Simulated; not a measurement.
# Changing the iron density [Fe]

Model: photoconductance decay in a wafer: bulk and surface recombination modes, and iron detection by pair splitting. Computed by a small Python program. Command: `OMP_NUM_THREADS=1 python calculate.py 3112198 3112199 out.jsonl pcd sweep`. One thread of a shared host (Intel(R) Xeon(R) Processor @ 2.30GHz), about 0.03 s of CPU time with the checks.

Both faces of the wafer have the same S; injection is low and all coefficients are constant. x runs from -W/2 to W/2.

Inputs (values chosen for the exercise, modelled on p-type silicon):
```
quantity                                   value         unit
thickness W                                  725   micrometre
diffusivity D                               26.6       cm^2/s
bulk lifetime tau_b without iron              43  microsecond
surface recombination velocity S             2.2         cm/s
electron cross section of Fe_i           3.5e-15         cm^2
effective electron cross section of FeB  2.6e-16         cm^2
thermal velocity v_th                    1.1e+07         cm/s
```

Method:
- Even modes cos(a x) obey b tan b = S W/(2 D) with b = a W/2, odd modes sin(a x) obey -b cot b = S W/(2 D); each decays at the rate 1/tau_b + D a^2.
- tau_eff is the decay time of the first mode. The surface time is 1/(D a^2) of that mode; shortcuts for it are W/(2 S), W^2/(pi^2 D) and their sum, whose error is sum/surface time - 1.
- Low-injection rates add: 1/tau = 1/tau_eff + v_th sigma [Fe], with sigma of FeB before and of Fe_i after the pairs are split; [Fe] = C (1/tau_after - 1/tau_before), C = 1/(v_th (sigma_i - sigma_FeB)); a 1 % change needs about [Fe] = 0.01 C/tau_eff. The value for FeB is an effective one that includes re-emission from its level.

One run for each value; columns: (1) iron density [Fe] (1/cm^3); (2) lifetime after splitting (microsecond); (3) lifetime with pairs (microsecond); (4) drop of the lifetime (%):
```
(1)          (2)     (3)         (4)
1.00e+09  42.817  42.883  1.5260e-01
3.20e+09  42.663  42.871  4.8656e-01
1.00e+10  42.192  42.836  1.5037e+00
3.20e+10  40.736  42.721  4.6458e+00
1.00e+11  36.810  42.368  1.3119e+01
3.20e+11  28.061  41.268  3.2003e+01
1.00e+12  16.177  38.202  5.7655e+01
3.20e+12   6.825  30.799  7.7840e+01
1.00e+13   2.449  19.262  8.7285e+01
```

Over the rows, lifetime after splitting (microsecond) falls from 42.8 to 2.45 (exponent d ln y / d ln x -0.0031 between the first rows and -0.90 between the last); lifetime with pairs (microsecond) falls from 42.9 to 19.3 (exponent d ln y / d ln x -2.3e-4 between the first rows and -0.41 between the last); drop of the lifetime (%) rises from 0.153 to 87.3 (exponent d ln y / d ln x 1.00 between the first rows and 0.10 between the last).

Extremes, crossings and ranges named in words are read from the listed rows.
